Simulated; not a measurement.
From equilibrium yield back to source per H2 in the feed y_s: gas equilibrium in the Si-H-Cl system over solid silicon: deposition, etching and selectivity. Computed by a small Python program. Command: `OMP_NUM_THREADS=1 python calculate.py 3023610 3023611 out.jsonl sicl inv`. One thread of a shared host (Intel(R) Xeon(R) Processor @ 2.30GHz), about 0.4 s of CPU time with the checks.

Ideal gas over pure silicon; species H2, HCl, SiCl4, SiHCl3, SiH2Cl2, SiCl2; Cl2 and SiH4 are negligible. Pressures in bar.

Inputs (values chosen for the exercise, modelled on the Si-H-Cl system):
```
quantity                    value  unit
temperature T                1410     K
pressure p                    0.1   bar
HCl per H2 in the feed y_h      0     -
start: log10 p(HCl)/bar        -3     -
largest number of steps        60     -
```

Silicon source: SiHCl3.

dH of formation from Si, H2, Cl2 (kJ/mol): HCl -93.97, SiCl4 -661.8, SiHCl3 -496.4, SiH2Cl2 -326.8, SiCl2 -171.5

dS of formation (J/(mol K)): HCl 6.05, SiCl4 -130, SiHCl3 -100, SiH2Cl2 -94.4, SiCl2 36.6

Constants: R = 8.314462618 J/(mol K).

Method:
- Per H2: Cl = 3 y_s + y_h, H = 2 + 1 y_s + y_h, Si = y_s. Cl/H is conserved; Si/Cl is not.
- K_i = exp[-(dH_i - T dS_i)/(R T)]. Eliminating Cl2 with HCl, a species SiH_a Cl_c has p = K_i K_HCl^(-c) p(HCl)^c p(H2)^((a - c)/2) =: Q_i p(HCl)^c p(H2)^((a - c)/2).
- Two unknowns: for a trial p(HCl), p(H2) follows from the sum of pressures = p; the residual is r = log10[(sum c p)/(2 p(H2) + sum a p)] - log10(Cl/H), the sums running over all species with c chlorine and a hydrogen atoms, HCl included.
- Newton steps in log10 p(HCl) with a backward difference of 1e-6; where no p(H2) fits (a dash) the trial is lowered by 0.5 and later steps stay below it, by halving; the larger root for p(H2) is taken; stop at |r| < 1e-10.
- (Si/Cl) in equilibrium = sum of silicon species/(sum c p). Yield = 1 - (Si/Cl)eq/(Si/Cl)feed: positive for deposition, negative for etching. The feed is at the boundary when y_s/(Cl per H2) equals the equilibrium ratio.

Question. A run gave the result below. Find the source per H2 in the feed y_s, known to lie between 0.0014 and 0.003.

equilibrium yield = 0.9076593

Answer.

Each step takes the trial c = (a f_b - b f_a)/(f_b - f_a), f being the result less the target and a, b, c the logarithms of the listed values; c replaces end b, the old b replaces a if the sign of f changed, and otherwise f_a is halved.

Scan of the range:
```
source per H2 in the feed y_s  equilibrium yield
0.00140                                 0.944467
0.00159                                 0.937489
0.00180                                 0.929916
0.00205                                 0.921085
0.00233                                 0.911424
0.00264                                 0.900999
0.00300                                 0.889232
```

False position (Illinois rule, in the logarithm of the input) inside the bracket:
```
step       end a       end b       trial  equilibrium yield
1     0.00233000  0.00264000  0.00243751           0.907777
2     0.00264000  0.00243751  0.00244089           0.907663
3     0.00264000  0.00244089  0.00244110           0.907656
4     0.00244089  0.00244110  0.00244100           0.907659
```

Equilibrium yield falls at every point of a 13-point scan of the range (every second point is shown), so one value fits; it is bracketed by 0.00233 and 0.00264. Answer: source per H2 in the feed y_s = 0.002441.
